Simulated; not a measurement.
Repeaters on a long line.

k repeaters of size h (resistance R0/h, input and output capacitance h C0 each) cut the line into k parts: t = k [0.69 (R0/h)(c Lr/k + 2 h C0) + 0.38 r c (Lr/k)^2 + 0.69 r (Lr/k) h C0]. The best size is h = sqrt(R0 c/(r C0)) for any k. Switched capacitance c Lr + 2 k h C0.

Parameters, values chosen for the exercise:
- R0 = 6400 ohm (resistance of a unit repeater)
- C0 = 0.03 fF (input capacitance of a unit repeater)
- Lr = 1200 um (length of the long line)

r = 212.044 ohm/um
c = 0.157352 fF/um

The same in every row: best h = 12.582.

Repeaters on a long line:

| k | t at best h (ps) | t at h/2 (ps) | capacitance at best h (fF) | capacitance at h/2 (fF) |
|---|---|---|---|---|
| 1 | 18390 | 18424 | 189.58 | 189.20 |
| 39 | 611.02 | 644.16 | 218.26 | 203.54 |
| 79 | 384.58 | 417.72 | 248.46 | 218.64 |
| 131 | 306.62 | 339.76 | 287.72 | 238.27 |
| 197 | 277.42 | 310.56 | 337.54 | 263.18 |
| 263 | 271.65 | 304.78 | 387.37 | 288.09 |
| 368 | 279.66 | 312.80 | 466.63 | 327.73 |
| 525 | 306.42 | 339.56 | 585.16 | 386.99 |
| 788 | 364.50 | 397.64 | 783.70 | 486.26 |

What does the table show?

The delay goes from 18400 through a minimum of 272 (at k = 263 among the rows listed) to 365 ps; the continuous optimum is k = Lr sqrt(0.38 r c/(1.38 R0 C0)) = 263. At the best row, halving their size costs 12.2 % in delay and saves 25.6 % of the switched capacitance.

Computed by a small program: `OMP_NUM_THREADS=1 python calculate.py 2100140 2100141 out.jsonl`, one thread of a shared Intel Xeon 2.30GHz, about 0.01 s for the whole run.
